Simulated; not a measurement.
From swing factor S back to trap density D_0: MOS capacitor with interface traps: C-V stretch-out, conductance peak and subthreshold swing. Computed by a small Python program. Command: `OMP_NUM_THREADS=1 python calculate.py 3009964 3009965 out.jsonl mostraps inv`. One thread of a shared host (Intel(R) Xeon(R) Processor @ 2.30GHz), about 0.03 s of CPU time with the checks.

Energies at the interface are counted from the valence band. psi > 0 means bending towards depletion, so the surface potential is -psi. Boltzmann statistics, full ionisation, no quantum confinement. Traps are neutral when filled up to E_n, with a sharp (zero-temperature) occupation.

Inputs (values chosen for the exercise, modelled on GaN, with an insulator like SiO2):

| quantity | value | unit |
|---|---|---|
| gap E_g | 3.45 | eV |
| electron mass m_e | 0.206 | m_0 |
| valleys M_c | 1 | - |
| hole mass m_h | 1.4 | m_0 |
| dielectric constant eps_s | 9.39 | - |
| doping N | 1.6e+15 | cm^-3 |
| insulator constant eps_ox | 3.97 | - |
| insulator thickness t_ox | 9 | nm |
| work-function difference phi_ms | -0.81 | V |
| fixed charge N_f | 4.1e+11 | cm^-2 |
| neutrality level E_n | 2.29 | eV |
| band bending towards depletion psi | 0.78 | V |
| temperature T | 400 | K |

Substrate: n-type. Trap spectrum: flat.

Constants: m_0 = 9.1093837015e-31 kg; k_B = 1.380649e-23 J/K; h = 6.62607015e-34 J s; k_B = 8.617333262e-05 eV/K; eps_0 = 8.8541878128e-12 F/m; e = 1.602176634e-19 C.

Method:
- N_c = 2 M_c (2 pi m_e k_B T/h^2)^(3/2) and N_v = 2 (2 pi m_h k_B T/h^2)^(3/2), masses in units of m_0.
- n_i = sqrt(N_c N_v) exp(-E_g/2 k_B T); E_F = E_g - k_B T ln(N_c/N); phi_B = (k_B T/e) ln(N/n_i); L_D = sqrt(eps_s eps_0 k_B T/(e^2 N)); C_ox = eps_ox eps_0/t_ox.
- With u = psi/k_B T and r = (n_i/N)^2: F = sqrt(exp(-u) + u - 1 + r (exp(u) - u - 1)); Q_s = +sign(u) sqrt(2) eps_s eps_0 (k_B T/e) F/L_D; C_s = (eps_s eps_0/(sqrt(2) L_D)) |1 - exp(-u) + r (exp(u) - 1)|/F; at high frequency, below strong inversion, the terms in r are dropped.
- D(E) = D_0.
- E_F at the interface is E_s = E_F - psi; Q_it = -e int from E_n to E_s of D(E) dE; C_it = e D(E_s) (per volt); V_G = phi_ms - psi - (Q_s + Q_it + e N_f)/C_ox.
- C_LF = [1/C_ox + 1/(C_s + C_it)]^-1; C_HF = [1/C_ox + 1/C_s(HF)]^-1; high-low estimate D = [(1/C_LF - 1/C_ox)^-1 - (1/C_HF - 1/C_ox)^-1]/e; stretch-out |dV_G/d psi| = 1 + (C_s + C_it)/C_ox; swing factor at this bending (the subthreshold swing when psi lies between phi_B and 2 phi_B) S = ln(10) (k_B T/e)(1 + (C_s(HF) + C_it)/C_ox).

Task: A run gave the result below. Find the trap density D_0, known to lie between 1.6e+12 and 3.5e+12 cm^-2 eV^-1.

swing factor S = 159.3195 mV/decade

Result:

Each step takes the trial c = (a f_b - b f_a)/(f_b - f_a), f being the result less the target and a, b, c the logarithms of the listed values; c replaces end b, the old b replaces a if the sign of f changed, and otherwise f_a is halved.

Scan of the range:

| trap density D_0 (cm^-2 eV^-1) | swing factor S (mV/decade) |
|---|---|
| 1.60e+12 | 133.891 |
| 1.82e+12 | 141.054 |
| 2.08e+12 | 149.519 |
| 2.37e+12 | 158.961 |
| 2.70e+12 | 169.706 |
| 3.07e+12 | 181.752 |
| 3.50e+12 | 195.752 |

False position (Illinois rule, in the logarithm of the input) inside the bracket:

| step | end a | end b | trial | swing factor S (mV/decade) |
|---|---|---|---|---|
| 1 | 2.37000e+12 | 2.70000e+12 | 2.38032e+12 | 159.297 |
| 2 | 2.70000e+12 | 2.38032e+12 | 2.38096e+12 | 159.318 |
| 3 | 2.70000e+12 | 2.38096e+12 | 2.38104e+12 | 159.321 |
| 4 | 2.38096e+12 | 2.38104e+12 | 2.38100e+12 | 159.319 |

Swing factor S rises at every point of a 13-point scan of the range (every second point is shown), so one value fits; it is bracketed by 2.37e12 and 2.70e12. The scan shows a straight line, so linear interpolation between any two rows gives the answer at once. Answer: trap density D_0 = 2.381e12 cm^-2 eV^-1.

Caution: traps deeper than about 24 k_B T and minority carriers reach equilibrium slowly or not at all, so the charges here are limits for very slow sweeps.
